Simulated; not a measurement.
# Worked calculation: p-channel MOS with a buried SiGe layer: buried and surface channels

Computed by a small program: `OMP_NUM_THREADS=1 python calculate.py 2042049 2042050 out.jsonl`, one thread of a shared Intel Xeon 2.30GHz, about 0.02 s for the whole run. Printed values are rounded.

Gate, insulator, undoped silicon cap (tc), undoped SiGe layer (tw), n-type body with full ionisation. One permittivity for all semiconductor layers. u is the upward band bending at the top of the SiGe layer, where the buried holes p2 sit as a sheet; the surface holes p1 sit at the insulator. Each sheet is one two-dimensional band: p = D Vt ln(1 + exp(eta)), D = m m0 q/(pi hbar^2). E0 = Eg - Vt ln(Nc/Nd) is the height of the Fermi level above the valence edge in the neutral body. Cox = eps0 eox/tox.

Parameters, values chosen for the exercise; band and dielectric values close to those of silicon: temperature T = 300 K; band gap Eg = 1.12 eV; relative permittivity eps_r = 11.5; conduction-band density of states at T Nc = 2.85e19 cm^-3; relative permittivity of the gate insulator (close to silicon dioxide) eox = 3.9; insulator thickness tox = 4.1 nm; donor density of the body below the channel Nd = 1.9e17 cm^-3; flat-band voltage Vfb = 0.03 V; germanium fraction of the buried layer x = 0.17; valence-band offset per unit of x kv = 0.78 eV; silicon cap thickness tc = 3.5 nm; thickness of the SiGe layer tw = 6.2 nm; density-of-states mass of holes at the surface m1 = 0.48 m0; density-of-states mass of holes in the SiGe m2 = 0.3 m0; hole mobility at the surface u1 = 51 cm^2/(V s); hole mobility in the SiGe u2 = 380 cm^2/(V s); quantisation energy, taken equal in both channels Eq = 0.05 eV; gate voltage Vg = -1.9 V.

Constants: q = 1.602176634e-19 C, kB = 1.380649e-23 J/K, hbar = 1.054571817e-34 J s, m0 = 9.1093837015e-31 kg, Vt = kB T/q, eps0 = 8.8541878128e-14 F/cm where lengths are in cm. Results are converted to the units shown.

Range of the model: Fixed quantisation energies and sheet charges are rough: real levels rise with the field, and thin caps let the two channels merge.

## Starting value

u = 0.87 V.

u at the start = 0.87 V

## Iteration 1: new u

Depletion below the SiGe: u - Vt = q Nd W^2/(2 eps0 eps_r) + q Nd W tw/(eps0 eps_r); N_dep = Nd W; eta2 = (u + kv x - Eq - E0)/Vt; us = u + q (N_dep + p2) tc/(eps0 eps_r); eta1 = (us - Eq - E0)/Vt; Vg = Vfb - us - q (N_dep + p1 + p2)/Cox. Newton step u(new) = u - (Vg(u) - Vg)/s, s = dVg/du by central differences over 1e-6 V.

W = 69.2030 nm
N_dep = 1.31486e12 cm^-2
p2 = 6.73705e11 cm^-2
us = 0.979514 V
p1 = 4.68730e11 cm^-2
Vg(u) = -1.41697 V
s = -14.7025
u after iteration 1 = 0.902854 V

## Iteration 2: new u

As before.

W = 70.6466 nm
N_dep = 1.34229e12 cm^-2
p2 = 1.94681e12 cm^-2
us = 1.08399 V
p1 = 9.61040e12 cm^-2
Vg(u) = -3.50787 V
s = -149.009
u after iteration 2 = 0.892063 V

## Course of the iteration

Stop when the step is below 1e-10 V, or after 40 iterations.

Course of the iteration:
```
iteration  u before the step (V)   step (V)
1                           0.87     0.0329
2                       0.902854    -0.0108
3                       0.892063   -4.47e-3
4                       0.887592   -9.64e-4
5                       0.886628   -4.00e-5
6                       0.886588   -6.61e-8
7                       0.886588  -1.80e-13
```

Converged in 7 iterations.

## Hole sheets and mean mobility

converged u = 0.886588 V

Depletion below the SiGe: u - Vt = q Nd W^2/(2 eps0 eps_r) + q Nd W tw/(eps0 eps_r); N_dep = Nd W; eta2 = (u + kv x - Eq - E0)/Vt; us = u + q (N_dep + p2) tc/(eps0 eps_r); eta1 = (us - Eq - E0)/Vt; Vg = Vfb - us - q (N_dep + p1 + p2)/Cox. Share p2/(p1 + p2); mean mobility (u1 p1 + u2 p2)/(p1 + p2); field in the cap q (N_dep + p2)/(eps0 eps_r).

p2 = 1.17932e12 cm^-2
p1 = 2.25079e12 cm^-2
share in the SiGe = 34.3815 %
mean mobility = 164.115 cm^2/(V s)
field in the cap = 0.394646 MV/cm
drop across the cap = 0.138126 V

The drop across the cap is 1.04 of the offset kv x = 0.133 eV, so the surface is the deeper well for holes.
